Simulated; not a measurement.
What moves the results: short-period [001] superlattice in sp3s* tight binding. A value that a table varies takes the place of the one given here.

Planes alternate anion, cation along [001], a/4 apart; at zero in-plane momentum s, pz, s* form one block. All levels of A are shifted so that its Ev (lower root of [[Epa, Vxx], [Vxx, Epc]]) is 0, and those of B so that its Ev is -dEv. A monolayer is an anion plane and the cation plane above it; an anion between unlike cations takes the mean of the two anion levels; each bond takes the couplings of its cation. Block from an anion to the cation above: U with Vss/2 (s,s), Vsapc/2 (s,z), -Vscpa/2 (z,s), Vxx/2 (z,z), Vxapc/2 (s*,z), -Vpaxc/2 (z,s*); to the cation below: the same with the s-z and s*-z signs reversed. The cell of n + m monolayers is closed with the phase exp(2 pi i q). No spin-orbit coupling. In this block 2 (n + m) levels are filled.

For the two lowest empty levels at q = 0: energy, share of the cation weight on A, and Gamma character, the share of the cation amplitudes with Fourier index |j|/(n + m) < 1/4 along the stack (near 1: Gamma-like, near 0: folded from X).

Values chosen for the exercise (A near a published set for InP, B for GaP; the strain from their mismatch of about 7 % is left out; not measured data):

| symbol | value | unit | meaning |
|---|---|---|---|
| pA | (-8.514, 0.873, -1.481, 4.053, 8.287, 7.062, -5.369, 1.878, 4.237, 2.226, 5.587, 3.464, 4.489) | eV | order Esa, Epa, Esc, Epc, Exa, Exc, Vss, Vxx, Vxy, Vsapc, Vscpa, Vxapc, Vpaxc |
| pB | (-8.131, 1.124, -2.201, 4.114, 8.531, 7.184, -7.454, 2.156, 5.132, 4.29, 6.336, 4.658, 5.098) | eV | the same for B |
| dEv | 0.31 | eV | valence offset: Ev(B) lies this far below Ev(A) |
| a | 5.866 | angstrom | lattice constant, taken common; strain is left out |
| nw | 15 |  | monolayers of A |
| n2 | 9 |  | monolayers of A |
| m2 | 3 |  | monolayers of B |

## Equal layers of growing thickness

n = m.

Lowest empty levels:

| n = m | layer (angstrom) | E1 (eV) | on A | Gamma | E2 (eV) | on A | Gamma |
|---|---|---|---|---|---|---|---|
| 2 | 5.9 | 1.8528 | 0.72 | 0.91 | 2.1908 | 0.38 | 0.00 |
| 3 | 8.8 | 1.8159 | 0.78 | 0.99 | 2.1604 | 0.22 | 0.00 |
| 4 | 11.7 | 1.7721 | 0.83 | 0.99 | 2.1327 | 0.13 | 0.00 |
| 6 | 17.6 | 1.6872 | 0.90 | 0.99 | 2.0970 | 0.05 | 0.00 |
| 8 | 23.5 | 1.6211 | 0.94 | 1.00 | 2.0452 | 0.89 | 0.98 |
| 10 | 29.3 | 1.5742 | 0.96 | 1.00 | 1.9130 | 0.92 | 0.99 |
| 12 | 35.2 | 1.5410 | 0.97 | 1.00 | 1.8194 | 0.94 | 0.99 |
| 14 | 41.1 | 1.5172 | 0.98 | 1.00 | 1.7501 | 0.95 | 1.00 |
| 18 | 52.8 | 1.4862 | 0.99 | 1.00 | 1.6559 | 0.97 | 1.00 |

What does this show, and why?

The lowest level is Gamma-like on all rows: the X levels of both layers lie too high to be reached. At n = 18 the lowest level lies 0.068 eV above the lowest bulk edge of the two crystals, with 99 % of its cation weight on A.

## Miniband width against barrier thickness

nw monolayers of A and m of B; lowest empty level at q = 0 and q = 1/2. The decay constant is ln(width(4)/width(6)) over two monolayers, each a/2 thick.

Lowest miniband:

| m | E(q = 0) (eV) | E(q = 1/2) (eV) | width (meV) | Gamma character |
|---|---|---|---|---|
| 1 | 1.4591 | 1.5412 | 82.128 | 1.00 |
| 2 | 1.4799 | 1.5299 | 49.980 | 1.00 |
| 3 | 1.4914 | 1.5220 | 30.532 | 1.00 |
| 4 | 1.4980 | 1.5167 | 18.704 | 1.00 |
| 5 | 1.5019 | 1.5134 | 11.472 | 1.00 |
| 6 | 1.5042 | 1.5113 | 7.036 | 1.00 |
| 8 | 1.5065 | 1.5091 | 2.648 | 1.00 |

decay constant = 0.1667 1/angstrom

What does this show, and why?

The width falls from 82.1 to 2.65 meV, as exp(-kappa d) with kappa = 0.167 1/angstrom, which stands for the decay constant of the barrier at this energy: each monolayer costs a factor 1.63. The level at q = 0 rises by 47 meV towards that of a single well.

## What each change does

A cell with n = n2 and m = m2. Each row changes one parameter from the base and keeps the others.

Results:

| case | E1 (eV) | A share 1 | Gamma 1 | E2 (eV) | A share 2 | Gamma 2 |
|---|---|---|---|---|---|---|
| base | 1.5583 | 0.94 | 1.00 | 2.0391 | 0.95 | 0.99 |
| n2 = 11 | 1.5282 | 0.96 | 1.00 | 1.9163 | 0.96 | 1.00 |
| m2 = 5 | 1.5829 | 0.95 | 1.00 | 1.9971 | 0.93 | 0.99 |
| dEv = 0.41 eV | 1.5509 | 0.94 | 1.00 | 2.0289 | 0.92 | 0.96 |

What can be read from the table?

The largest shifts from the base row, up to three for each result and ties (the steps differ in size, so this ranks the rows, not the parameters). E1 (eV): n2 -0.0302, m2 +0.0246, dEv -0.0075. A share 1: n2 +0.02, m2 +0.00; unchanged at the printed digits by dEv. Gamma 1: unchanged at the printed digits by n2, m2 and dEv. E2 (eV): n2 -0.1229, m2 -0.0420, dEv -0.0103. A share 2: dEv -0.03, m2 -0.02, n2 +0.01. Gamma 2: dEv -0.02, n2 +0.01; unchanged at the printed digits by m2.

Run: a small program, `OMP_NUM_THREADS=1 python calculate.py 1481413 1481414 out.jsonl`; Intel(R) Xeon(R) Processor @ 2.30GHz, one thread, shared host; about 0.4 s of CPU time with all checks.
